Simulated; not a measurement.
Inside a calculation. Model: self-consistent Fermi level with native defects, at growth and after a quench. Computed by a small Python program that keeps every step. Command: `OMP_NUM_THREADS=1 python calculate.py 3003770 3003771 out.jsonl scfermi walk`. One thread of a shared host (Intel(R) Xeon(R) Processor @ 2.30GHz), about 0.05 s of CPU time with the checks. Intermediate numbers are printed to about 5 digits and carried at full precision; extremes and crossings named in words are read from the listed rows.

Energies are counted from the top of the valence band (VBM); when the gap shrinks with temperature the conduction band moves and the levels stay. The added dopant is taken as fully ionised. D and A draw on one reservoir with opposite signs, as the two vacancies of a compound do.

Inputs (values chosen for the exercise, with bands modelled on ZnSe): gap E_g at 300 K = 2.72 eV; slope -dE_g/dT above 300 K = 0.00067 eV/K; electron mass m_e = 0.151 m_0; valleys M_c = 1; hole mass m_h = 0.768 m_0; E_f of the neutral native donor D = 3.327 eV; E_f of the neutral native acceptor A = 2.925 eV; shift s of the chemical potential = 0.1 eV; site density N_s = 2.1e+22 cm^-3; dopant density N_X = 5.5e+18 cm^-3; growth temperature T_g = 1380 K; temperature of use T = 400 K.

Added shallow dopant: acceptor.

levels of D above the VBM, most positive state first (eV): [1.24, 1.79]

levels of A above the VBM, (0/-1) first (eV): [0.316, 0.507]

Constants: m_0 = 9.1093837015e-31 kg; k_B = 1.380649e-23 J/K; h = 6.62607015e-34 J s; k_B = 8.617333262e-05 eV/K.

## Formation energies at E_F = 0

E_f(D, 0) = input + s and E_f(A, 0) = input - s; E_f(q, E_F = 0) follows from the levels, eps(q/q-1) = E_f(q - 1) - E_f(q) at E_F = 0.

E_f(q, E_F = 0) (eV): D(+2) 0.397, D(+1) 1.637, D(0) 3.427, A(0) 2.825, A(-1) 3.141, A(-2) 3.648

## Bands at growth

E_g(T) = E_g - slope x max(0, T - 300 K). N_c = 2 M_c (2 pi m_e k_B T/h^2)^(3/2) and N_v = 2 (2 pi m_h k_B T/h^2)^(3/2), masses in units of m_0. At growth T = T_g.

E_g(T_g) = 1.9964 eV

N_c(T_g) = 1.4527e+19 cm^-3

N_v(T_g) = 1.6663e+20 cm^-3

k_B T_g = 0.11892 eV

## Charges across the gap at T_g

n = N_c F_1/2((E_F - E_g)/k_B T), p = N_v F_1/2(-E_F/k_B T). F_1/2(eta) = (2/sqrt(pi)) int_0^infinity sqrt(x)/(1 + exp(x - eta)) dx, by the trapezoid rule in t = sqrt(x) with step 0.02 up to t = 12 (for eta < -12 by exp(eta) - exp(2 eta)/2^(3/2)). In equilibrium c_q = N_s exp(-(E_f(q, 0) + q E_F)/k_B T). Net charge = p - n + sum q c_q - N_X; the log ratio is ln(positive charge/negative charge). Entries near or above N_s lie outside the dilute limit and only show that E_F cannot go there.

Densities (cm^-3):
```
E_F (eV)           n           p  charge on D  charge on A  log ratio
0.100     1.7238e+12  6.2931e+19   2.7734e+20   1.7535e+11      4.125
0.399     2.1303e+13  5.7452e+18   1.8167e+18   3.6749e+12      0.318
0.699     2.6549e+14  4.6619e+17   1.1754e+16   2.8016e+14     -2.443
0.998     3.2807e+15  3.7758e+16   8.1559e+13   3.9229e+16     -4.987
1.298     4.0849e+16  3.0299e+15   8.9430e+11   6.0480e+18     -8.249
1.597     4.9921e+17  2.4518e+14   3.5707e+10   9.2312e+20    -15.148
1.897     5.5109e+18  1.9673e+13   2.6270e+09   1.4337e+23    -22.709
```

## Equilibrium at growth

E_F is the root of the log ratio, by 50 bisections between -0.5 eV and E_g + 0.5 eV.

E_F at growth = 0.43032 eV

n at growth = 2.7723e+13 cm^-3

p at growth = 4.4272e+18 cm^-3

Defects at growth:
```
state  E_f (eV)   c (cm^-3)
D(+2)    1.2576  5.3614e+17
D(+1)    2.0673  5.9201e+14
D(0)     3.4270  6.4087e+09
A(0)     2.8250  1.0122e+12
A(-1)    2.7107  2.6472e+12
A(-2)    2.7874  1.3892e+12
```

total D = 5.3673e+17 cm^-3

total A = 5.0487e+12 cm^-3

The largest part of the positive charge comes from holes (80 %) and that of the negative charge from the dopant (100 %).

## After the quench to T

After a quench the totals of D and A stay as grown, and each is shared among its charge states with weights exp(-(E_f(q, 0) + q E_F)/k_B T).

E_F after the quench = 0.058961 eV

n after the quench = 4.6989e-15 cm^-3

p after the quench = 4.4265e+18 cm^-3

Frozen defects:
```
state   c (cm^-3)  share of its total
D(+2)  5.3673e+17          1.0000e+00
D(+1)  7.0685e+02          1.3169e-15
D(0)   1.0945e-19          2.0391e-37
A(0)   5.0458e+12          9.9942e-01
A(-1)  2.9133e+09          5.7704e-04
A(-2)  6.5970e+03          1.3067e-09
```

The material is p-type with 4.43e18 carriers per cm^3. Carriers of the sign that the dopant should give amount to 80 % of its density. Caution: in a wide-gap host the dopant, above all an acceptor, may be only partly ionised at the temperature of use; the carrier density is then overstated.

## Slow cooling against a quench

Each E_F by bisection; full equilibrium lets the defects form and vanish at every T.

Two histories (densities in cm^-3):
```
T (K)  E_F, equilibrium (eV)           n           p  all defects  E_F, frozen (eV)   n, frozen   p, frozen
1180                 0.34233  2.6506e+11  4.4919e+18   5.0409e+17           0.34384  2.6901e+11  4.4266e+18
990                  0.26173  6.0949e+08  4.6341e+18   4.3294e+17           0.26570  6.3853e+08  4.4265e+18
790                  0.18143  4.9944e+04  4.9034e+18   2.9831e+17           0.18856  5.5453e+04  4.4265e+18
600                  0.11220  2.5313e-02  5.2467e+18   1.2667e+17           0.12130  3.0186e-02  4.4265e+18
400                  0.05112  3.7430e-15  5.4785e+18   1.0765e+16           0.05896  4.6989e-15  4.4265e+18
```

At 400 K equilibrium would leave 1.08e16 defects per cm^3 against 5.37e17 frozen in, and E_F differs by +0.008 eV. The majority density of the quenched sample is 0.81 times the equilibrium one. Real samples lie between, set by the temperature at which diffusion stops. In so wide a gap the dopant may be only partly ionised at the temperature of use; these carrier densities are then overstated.

Checks made by the program: neutrality at growth (relative difference below 1e-10).
